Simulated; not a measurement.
Kronig-Penney superlattice by transfer matrices: sweeps and comparisons. A value that a table varies takes the place of the one given here.

Wells (width a, potential 0, mass mw) alternate with barriers (width b, height V0, mass mb); period d = a + b; c = hbar^2/2m0. The vector (psi, psi'/m) is continuous, and a layer of thickness t carries it by M = [[cos kt, (m/k) sin kt], [-(k/m) sin kt, cos kt]] with k = sqrt(m (E - V)/c); for E < V, k = i kappa gives [[cosh, (m/kappa) sinh], [(kappa/m) sinh, cosh]] of kappa t. A Bloch state obeys cos(q d) = tr(Mb Mw)/2.

Constants: hbar^2/2m0 = 3.80998211 eV angstrom^2.

Parameters, chosen for this exercise (near those of a GaAs superlattice with barriers of AlAs, Gamma valley only: the X edge of AlAs, about 0.2 eV up, is left out; not measured data):

| symbol | value | unit | meaning |
|---|---|---|---|
| a | 25 | angstrom | well width |
| V0 | 1.053 | eV | barrier height |
| mw | 0.0678 | m0 | mass in the wells |
| mb | 0.156 | m0 | mass in the barriers |
| bs | (6.5, 9.8, 13, 16.9, 20.8, 26, 32.5) | angstrom | barrier widths |
| b | 13 | angstrom | barrier width |

## Barrier width

First miniband against b. m_z = -2 c f'/d^2 with f = tr M/2 at the bottom of the band. E1 is the level of the single well, kappa1 its decay constant in the barrier.

First miniband:

| b (angstrom) | bottom (eV) | top (eV) | W (meV) | ln W | m_z (m0) |
|---|---|---|---|---|---|
| 6.5 | 0.1707 | 0.3961 | 225.4 | 5.418 | 0.103 |
| 9.8 | 0.2092 | 0.3296 | 120.5 | 4.791 | 0.138 |
| 13.0 | 0.2312 | 0.2980 | 66.79 | 4.202 | 0.189 |
| 16.9 | 0.2462 | 0.2791 | 32.88 | 3.493 | 0.293 |
| 20.8 | 0.2539 | 0.2702 | 16.26 | 2.788 | 0.474 |
| 26.0 | 0.2587 | 0.2651 | 6.371 | 1.852 | 0.945 |
| 32.5 | 0.2609 | 0.2628 | 1.977 | 0.682 | 2.35 |

E1 = 0.2619 eV
kappa1 = 0.1800 1/angstrom

W falls from 225.4 to 1.98 meV, and both edges close in on E1. The slope of ln W is -0.1898 per angstrom over the first two rows and -0.1800 over the last two, against -kappa1 = -0.1800: the width follows one power of the tunnelling amplitude once the wells couple weakly. m_z grows by a factor 22.8. Layers under about 10 angstrom are at the limit of envelope theory.

## From one barrier to a miniband

Transmission through N barriers separated by wells, between leads of the well material: T = 4/[(M11 + M22)^2 + (u M12 - M21/u)^2] with u = k/mw and M the product over all layers; twelve evenly spaced energies around the first miniband.

Transmission:

| E (eV) | tr M/2 of a period | N = 1 | N = 2 | N = 4 | N = 8 |
|---|---|---|---|---|---|
| 0.201131 | 2.166 | 0.0280 | 0.00153 | 5.47e-06 | 7.01e-11 |
| 0.213275 | 1.673 | 0.0296 | 0.00272 | 3.22e-05 | 4.71e-09 |
| 0.225419 | 1.210 | 0.0312 | 0.00546 | 0.000369 | 2.23e-06 |
| 0.237563 | 0.775 | 0.0327 | 0.0139 | 0.0793 | 0.0249 |
| 0.249707 | 0.368 | 0.0343 | 0.0615 | 0.0299 | 0.657 |
| 0.261851 | -0.013 | 0.0358 | 0.982 | 0.933 | 0.778 |
| 0.273995 | -0.368 | 0.0374 | 0.0667 | 0.0326 | 0.690 |
| 0.286139 | -0.700 | 0.0389 | 0.0203 | 0.921 | 0.744 |
| 0.298283 | -1.007 | 0.0405 | 0.0103 | 0.00244 | 0.000487 |
| 0.310427 | -1.293 | 0.0420 | 0.00652 | 0.000299 | 7.51e-07 |
| 0.322571 | -1.557 | 0.0436 | 0.00468 | 7.95e-05 | 2.43e-08 |
| 0.334714 | -1.800 | 0.0452 | 0.00364 | 3.04e-05 | 2.18e-09 |

5 of the energies lie in the miniband (|tr M/2| <= 1); there T for N = 8 runs between 0.0249 and 0.778. In the gaps it falls with N: at E = 0.3347 eV from 3.04e-05 (N = 4) to 2.18e-09 (N = 8), a slope of ln T of -2.39 a period, against -2 arccosh|tr M/2| = -2.39.

## What each parameter does

Bottom and width of the first miniband, the gap above it, and m_z = -2 c f'/d^2 with f = tr M/2. Each row changes one parameter from the base and keeps the others.

Results:

| case | bottom (eV) | width (meV) | gap (meV) | m_z (m0) |
|---|---|---|---|---|
| base | 0.2312 | 66.8 | 670.9 | 0.1892 |
| a = 23 angstrom | 0.2523 | 77.1 | 721.5 | 0.1846 |
| b = 11 angstrom | 0.2188 | 96.4 | 647.3 | 0.1543 |
| V0 = 0.895 eV | 0.2085 | 78.5 | 604.3 | 0.1670 |
| mw = 0.061 m0 | 0.2359 | 70.8 | 713.2 | 0.1785 |
| mb = 0.1326 m0 | 0.2378 | 84.2 | 647.2 | 0.1557 |

The largest shifts from the base row, up to three for each result and ties (the steps differ in size, so this ranks the rows, not the parameters). bottom (eV): V0 -0.0227, a +0.0211, b -0.0124. width (meV): b +29.6, mb +17.4, V0 +11.7. gap (meV): V0 -66.6, a +50.6, mw +42.2. m_z (m0): b -0.0349, mb -0.0335, V0 -0.0221.

Computed by a small Python program: `OMP_NUM_THREADS=1 python calculate.py 1251635 1251636 out.jsonl` (the numbers bound the seed that draws the inputs); one thread of a shared host (Intel(R) Xeon(R) Processor @ 2.30GHz), about 0.06 s for the whole set of steps.
